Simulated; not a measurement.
Ellingham lines: oxide stability, oxygen pressures, gas ratios and reactions at interfaces. Changing the gas ratio supplied, reducing over oxidising. Computed by a small Python program. Command: `OMP_NUM_THREADS=1 python calculate.py 3006281 3006282 out.jsonl elling sweep`. One thread of a shared host (Intel(R) Xeon(R) Processor @ 2.30GHz), about 0.01 s of CPU time with the checks.

dG = dH - T dS with constant dH and dS, pure solids at unit activity unless said otherwise, pressures in bar. The gas reaction is 2 CO + O2 -> 2 CO2. Melting, changes of phase, lower oxides and carbides, which would bend or add lines, are left out.

Inputs (values chosen for the exercise, modelled on Cr2O3 (oxide 1) and SiO2 (oxide 2)): dH of oxide 1 = -740.1 kJ/mol O2; dS of oxide 1 = -173 J/(mol K); dH of oxide 2 = -904.6 kJ/mol O2; dS of oxide 2 = -174 J/(mol K); dH of the gas reaction = -565 kJ/mol O2; dS of the gas reaction = -174 J/(mol K); temperature T = 875 K; dH of 2 C + O2 -> 2 CO = -223 kJ/mol O2; dS of 2 C + O2 -> 2 CO = 175 J/(mol K).

Reactions per mole of O2: 4/3 Cr + O2 -> oxide 1; Si + O2 -> oxide 2. Gas buffer: CO/CO2.

Constants: R = 8.314462618 J/(mol K).

Method. dG = dH - T dS; metal and oxide coexist at log10 p(O2) = dG/(R T ln 10). log10 p(O2) of the gas = dG_gas/(R T ln 10) - 2 log10(ratio); an oxide is in equilibrium with the ratio log10 r* = (dG_gas - dG_oxide)/(2 R T ln 10).

One run for each value:
```
gas ratio supplied, reducing over oxidising  log10 p(O2) of the gas  log10 p(O2) of oxide 1  log10 p(O2) of oxide 2
1.00e-03                                                     -18.64                  -35.14                  -44.91
3.00e-02                                                     -21.59                  -35.14                  -44.91
1.00e+00                                                     -24.64                  -35.14                  -44.91
3.00e+01                                                     -27.59                  -35.14                  -44.91
1.00e+03                                                     -30.64                  -35.14                  -44.91
3.00e+04                                                     -33.59                  -35.14                  -44.91
1.00e+06                                                     -36.64                  -35.14                  -44.91
3.00e+07                                                     -39.59                  -35.14                  -44.91
1.00e+09                                                     -42.64                  -35.14                  -44.91
```

What does the table show, and why?

Over the rows, log10 p(O2) of the gas falls from -18.6 to -42.6; log10 p(O2) of oxide 1 does not change; log10 p(O2) of oxide 2 does not change. Each decade of the ratio moves p(O2) of the gas by two decades; the gas reduces an oxide once its p(O2) lies below that of the oxide.

Caution (rows 1.00, 30.0, 1000, 30000, 1.00e6, 3.00e7, 1.00e9): at 1 bar of CO this gas lies below the carbon line and would drop soot, so the ratio cannot be held.
